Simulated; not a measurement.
# Changing the doping N

Model: MOS capacitor with interface traps: C-V stretch-out, conductance peak and subthreshold swing. Computed by a small Python program. Command: `OMP_NUM_THREADS=1 python calculate.py 3015771 3015772 out.jsonl mostraps sweep`. One thread of a shared host (Intel(R) Xeon(R) Processor @ 2.30GHz), about 0.02 s of CPU time with the checks.

Energies at the interface are counted from the valence band. psi > 0 means bending towards depletion, so the surface potential is -psi. Boltzmann statistics, full ionisation, no quantum confinement. Traps are neutral when filled up to E_n, with a sharp (zero-temperature) occupation.

Inputs (values chosen for the exercise, modelled on 4H-SiC, with an insulator like SiO2):
```
quantity                              value         unit
gap E_g                                3.23           eV
electron mass m_e                       0.4          m_0
valleys M_c                               3            -
hole mass m_h                             2          m_0
dielectric constant eps_s              9.49            -
insulator constant eps_ox              3.87            -
insulator thickness t_ox                 38           nm
work-function difference phi_ms       -0.33            V
fixed charge N_f                    1.9e+12        cm^-2
trap density D_0                    1.4e+12  cm^-2 eV^-1
neutrality level E_n                   1.42           eV
band bending towards depletion psi     0.66            V
temperature T                           300            K
edge density D_1                    2.2e+13  cm^-2 eV^-1
tail width w                          0.044           eV
```

Substrate: n-type. Trap spectrum: U-shaped.

Constants: m_0 = 9.1093837015e-31 kg; k_B = 1.380649e-23 J/K; h = 6.62607015e-34 J s; k_B = 8.617333262e-05 eV/K; eps_0 = 8.8541878128e-12 F/m; e = 1.602176634e-19 C.

Method:
- N_c = 2 M_c (2 pi m_e k_B T/h^2)^(3/2) and N_v = 2 (2 pi m_h k_B T/h^2)^(3/2), masses in units of m_0.
- n_i = sqrt(N_c N_v) exp(-E_g/2 k_B T); E_F = E_g - k_B T ln(N_c/N); phi_B = (k_B T/e) ln(N/n_i); L_D = sqrt(eps_s eps_0 k_B T/(e^2 N)); C_ox = eps_ox eps_0/t_ox.
- With u = psi/k_B T and r = (n_i/N)^2: F = sqrt(exp(-u) + u - 1 + r (exp(u) - u - 1)); Q_s = +sign(u) sqrt(2) eps_s eps_0 (k_B T/e) F/L_D; C_s = (eps_s eps_0/(sqrt(2) L_D)) |1 - exp(-u) + r (exp(u) - 1)|/F; at high frequency, below strong inversion, the terms in r are dropped.
- D(E) = D_0 + D_1 [exp(-E/w) + exp(-(E_g - E)/w)].
- E_F at the interface is E_s = E_F - psi; Q_it = -e int from E_n to E_s of D(E) dE; C_it = e D(E_s) (per volt); V_G = phi_ms - psi - (Q_s + Q_it + e N_f)/C_ox.
- C_LF = [1/C_ox + 1/(C_s + C_it)]^-1; C_HF = [1/C_ox + 1/C_s(HF)]^-1; high-low estimate D = [(1/C_LF - 1/C_ox)^-1 - (1/C_HF - 1/C_ox)^-1]/e; stretch-out |dV_G/d psi| = 1 + (C_s + C_it)/C_ox; swing factor at this bending (the subthreshold swing when psi lies between phi_B and 2 phi_B) S = ln(10) (k_B T/e)(1 + (C_s(HF) + C_it)/C_ox).

One run for each value:
```
doping N (cm^-3)  swing factor S (mV/decade)  C_HF (microF/cm^2)  gate voltage V_G (V)  Debye length L_D (nm)
1.00e+14                               209.7             0.00314                -2.333                  368.2
4.00e+14                               211.9             0.00608                -2.290                  184.1
2.00e+15                               217.2             0.01254                -2.299                   82.3
8.00e+15                               226.8             0.02202                -2.415                   41.2
4.00e+16                               250.6             0.03783                -2.818                   18.4
2.00e+17                               303.8             0.05570                -3.848                    8.2
7.00e+17                               387.5             0.06776                -5.552                    4.4
3.00e+18                               580.1             0.07775                -9.561                    2.1
```

What does the table show?

Over the rows, swing factor S (mV/decade) rises from 210 to 580 (exponent d ln y / d ln x 0.0074 between the first rows and 0.28 between the last); C_HF (microF/cm^2) rises from 0.00314 to 0.0777 (exponent d ln y / d ln x 0.48 between the first rows and 0.095 between the last); gate voltage V_G (V) goes from -2.33 through a maximum among these rows, -2.29 at 4.00e14, to -9.56.

Caution (all rows): traps deeper than about 24 k_B T and minority carriers reach equilibrium slowly or not at all, so the charges here are limits for very slow sweeps. Caution (rows 3.00e18): the bulk E_F lies within 3 k_B T of the majority band, where the dopants may be only partly ionised.

Extremes, crossings and ranges named in words are read from the listed rows.
